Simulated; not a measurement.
Virtual-crystal alloy A(1-x)B(x) in sp3s* tight binding, step by step. Values are carried at full precision from step to step, so a last printed digit may differ when a step is redone from the rounded ones.

Virtual crystal: a(x) = (1 - x) aA + x aB (Vegard); the six levels are averaged linearly; the seven couplings follow Harrison's rule, V(x) a(x)^2 = (1 - x) V_A aA^2 + x V_B aB^2. No spin-orbit coupling and no disorder. Gaps are measured from the top of the valence band at Gamma; the Delta value is the minimum on (kx,0,0) for kx from 0.5 to 1.

Values chosen for the exercise (A near a published set for GaAs, B for AlAs; such sets place X and L only to about 0.5 eV; not measured data):
- aA = 5.658 angstrom (lattice constant of A)
- aB = 5.658 angstrom (of B)
- pA = (-8.359, 1.041, -2.655, 3.674, 8.606, 6.743, -6.471, 1.952, 5.068, 4.464, 5.801, 4.837, 4.827) eV (order Esa, Epa, Esc, Epc, Exa, Exc, Vss, Vxx, Vxy, Vsapc, Vscpa, Vxapc, Vpaxc)
- pB = (-7.555, 0.982, -1.16, 3.595, 7.493, 6.71, -6.66, 1.884, 4.288, 5.103, 5.506, 4.523, 5.012) eV (the same for B)
- x = 0.16 (fraction of B)

## Parameters of the alloy

Form a(x) and the thirteen parameters.

a(x) = 5.6580 angstrom

parameters (eV): Esa -8.2304, Epa 1.0316, Esc -2.4158, Epc 3.6614, Exa 8.4279, Exc 6.7377, Vss -6.5012, Vxx 1.9411, Vxy 4.9432, Vsapc 4.5662, Vscpa 5.7538, Vxapc 4.7868, Vpaxc 4.8566

Against a plain linear average the 1/a^2 rule changes Vss by 0.0 meV and Vxy by 0.0 meV.

## Levels at Gamma

The parameters stand in the order Esa, Epa, Esc, Epc, Exa, Exc, Vss, Vxx, Vxy, Vsapc, Vscpa, Vxapc, Vpaxc. At k = 0 the s levels are the roots of [[Esa, Vss], [Vss, Esc]] and the p levels those of [[Epa, Vxx], [Vxx, Epc]]; the direct gap runs from the lower p root to the lower of the two upper roots.

s roots (eV): [-12.4448, 1.7986]

p roots (eV): [0.0019, 4.6910]

direct gap = 1.7967 eV

The lowest empty level at Gamma is s-like.

## The Hamiltonian at L

sp3s* tight binding, nearest neighbours only: anion (a) at 0, cation (c) at a/4 (1,1,1), orbitals s, px, py, pz, s* on each; k in units of 2 pi/a. With phases e_j = exp(i (pi/2) k.n_j) for n = (1,1,1), (1,-1,-1), (-1,1,-1), (-1,-1,1): g0 = (e1+e2+e3+e4)/4, g1 = (e1+e2-e3-e4)/4, g2 = (e1-e2+e3-e4)/4, g3 = (e1-e2-e3+e4)/4. The diagonal holds the levels Esa, Epa, Exa (s*) and Esc, Epc, Exc. Anion-cation block: <sa|sc> = Vss g0; <sa|xc> = Vsapc g1; <xa|sc> = -Vscpa g1; <xa|xc> = Vxx g0; <xa|yc> = <ya|xc> = Vxy g3, <xa|zc> = <za|xc> = Vxy g2, <ya|zc> = <za|yc> = Vxy g1; <s*a|xc> = Vxapc g1; <xa|s*c> = -Vpaxc g1; y and z take g2 and g3 in place of g1; s-s* and s*-s* vanish.

k = (1/2,1/2,1/2); parameters in the order Esa, Epa, Esc, Epc, Exa, Exc, Vss, Vxx, Vxy, Vsapc, Vscpa, Vxapc, Vpaxc.

g0, g1, g2, g3: [0.3536-0.3536i, -0.3536+0.3536i, -0.3536+0.3536i, -0.3536+0.3536i]

H (eV):
```
                  sa               xa               ya               za              s*a               sc
sa           -8.2304                0                0                0                0  -2.2985+2.2985i
xa                 0           1.0316                0                0                0   2.0343-2.0343i
ya                 0                0           1.0316                0                0   2.0343-2.0343i
za                 0                0                0           1.0316                0   2.0343-2.0343i
s*a                0                0                0                0           8.4279                0
sc   -2.2985-2.2985i   2.0343+2.0343i   2.0343+2.0343i   2.0343+2.0343i                0          -2.4158
xc   -1.6144-1.6144i   0.6863+0.6863i  -1.7477-1.7477i  -1.7477-1.7477i  -1.6924-1.6924i                0
yc   -1.6144-1.6144i  -1.7477-1.7477i   0.6863+0.6863i  -1.7477-1.7477i  -1.6924-1.6924i                0
zc   -1.6144-1.6144i  -1.7477-1.7477i  -1.7477-1.7477i   0.6863+0.6863i  -1.6924-1.6924i                0
s*c                0   1.7171+1.7171i   1.7171+1.7171i   1.7171+1.7171i                0                0

                  xc               yc               zc             s*c
sa   -1.6144+1.6144i  -1.6144+1.6144i  -1.6144+1.6144i               0
xa    0.6863-0.6863i  -1.7477+1.7477i  -1.7477+1.7477i  1.7171-1.7171i
ya   -1.7477+1.7477i   0.6863-0.6863i  -1.7477+1.7477i  1.7171-1.7171i
za   -1.7477+1.7477i  -1.7477+1.7477i   0.6863-0.6863i  1.7171-1.7171i
s*a  -1.6924+1.6924i  -1.6924+1.6924i  -1.6924+1.6924i               0
sc                 0                0                0               0
xc            3.6614                0                0               0
yc                 0           3.6614                0               0
zc                 0                0           3.6614               0
s*c                0                0                0          6.7377
```

## Levels at L

Diagonalise H; four bands are filled. The top of the valence band is the lower p root at Gamma.

levels (eV): [-10.7480, -6.8413, -1.3383, -1.3383, 1.8585, 3.7462, 6.0312, 6.0312, 9.2972, 11.8998]

gap from the valence top to L = 1.8566 eV

## The three valleys

The same at Gamma, along Delta and at L.

gaps (eV): Gamma 1.7967, Delta 2.0748, L 1.8566

position of the Delta minimum = 1.000 2 pi/a

In this model the alloy is direct, with its lowest valley at Gamma and the next 60 meV above. So small a spacing lies within the error of the model, so its order says little about the real alloy. The bowing from disorder and bond relaxation, left out here, lowers real gaps, by tenths of an eV in badly matched pairs.

## Checks

- Direct gap from the blocks against the full matrix: both 1.79669.

A small program: `OMP_NUM_THREADS=1 python calculate.py 1451908 1451909 out.jsonl`; about 0.05 s, one thread, shared Intel(R) Xeon(R) Processor @ 2.30GHz.
